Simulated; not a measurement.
Sublimation growth of silicon carbide: vapour species, transport through an inert gas, growth rate and heat balance: one step, computed by a small program. Command: `OMP_NUM_THREADS=1 python calculate.py 3121032 3121033 out.jsonl pvt walk`. One thread of a shared host (Intel(R) Xeon(R) Processor @ 2.30GHz), about 0.01 s of CPU time with the checks.

One-dimensional transport from source to seed; both surfaces are in equilibrium with SiC and carbon. Silicon is in excess in the vapour, so the carbon flux sets the growth. Molar volume of SiC 12.47 cm^3/mol; masses 28.09, 68.18 and 52.11 g/mol for Si, Si2C and SiC2.

Question. Transport and growth rate. log10(p_i/Pa) = A_i - B_i/T. D = D0 (T_m/273)^n (1e5/p) at the mean temperature T_m. Flux of species i: J_i = (p_source - p_seed)/(R_d + R_i), R_d = k_B T_m L/D, R_i = 2 sqrt(2 pi m_i k_B T_m)/alpha for the two surfaces. Growth rate = (J_Si2C + 2 J_SiC2) V_m/N_A. Excess silicon = (J_Si + 2 J_Si2C + J_SiC2)/(J_Si2C + 2 J_SiC2) - 1.

Inputs (values chosen for the exercise, of the order of those over SiC in contact with graphite): A(Si) = 12.8; B(Si) = 27510 K; A(Si2C) = 14.89; B(Si2C) = 34200 K; A(SiC2) = 15.08; B(SiC2) = 34100 K; seed temperature T = 2460 K; source less seed temperature = 72 K; gap L = 1.2 cm; inert gas pressure p = 520 Pa; diffusivity at 273 K and 1e5 Pa = 0.1 cm^2/s; temperature exponent of D = 1.63; sticking coefficient alpha = 0.83; boule length = 2.3 cm.

Constants: k_B = 1.380649e-23 J/K; u = 1.6605390666e-27 kg; N_A = 6.02214076e+23 1/mol.

Give: D; R_d/R_i for SiC2; fluxes; growth rate; excess silicon per SiC grown; time for the boule at this rate.

Answer.

D = 708.9 cm^2/s

R_d/R_i for SiC2 = 17.69

fluxes (1/(cm^2 s)): Si 7.358e+17, Si2C 2.323e+17, SiC2 3.964e+17

growth rate = 0.7642 mm/h

excess silicon per SiC grown = 0.5576

time for the boule at this rate = 30.10 h

Diffusion through the gas limits the rate. These fluxes carry 0.56 silicon atoms per SiC beyond what growth needs; they must escape or react with the walls, and the source is left rich in carbon.
